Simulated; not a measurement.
# Leg parameters from the data-sheet maxima

Inverse problem. A cooler leg with hot side Th reaches dT,max = Z Tc^2/2, Tc = Th - dT,max, Z = S^2/(R K), at the current S Tc/R and the voltage S Th. Find S, R, Z and K.

Values chosen for this exercise: hot-side temperature Th = 350 K.

dT,max = 45.256533 K
current at dT,max = 1.5918166 A
voltage at dT,max = 73.85 mV

Answer. S = V/Th, R = S Tc/I, Z = 2 dT,max/Tc^2 and K = S^2/(R Z).

S = 211.0 uV/K
R = 40.39 mohm
Z = 0.9746 x 1e-3 1/K
K = 1.131 mW/K

A small program, `OMP_NUM_THREADS=1 python calculate.py 2800126 2800127 out.jsonl`; Intel Xeon 2.30GHz, shared host, one thread, about 0.01 s.

The run behind this took under 0.01 s on one thread of Intel Xeon at 2.3 GHz. The machine was shared, so the time is rough.
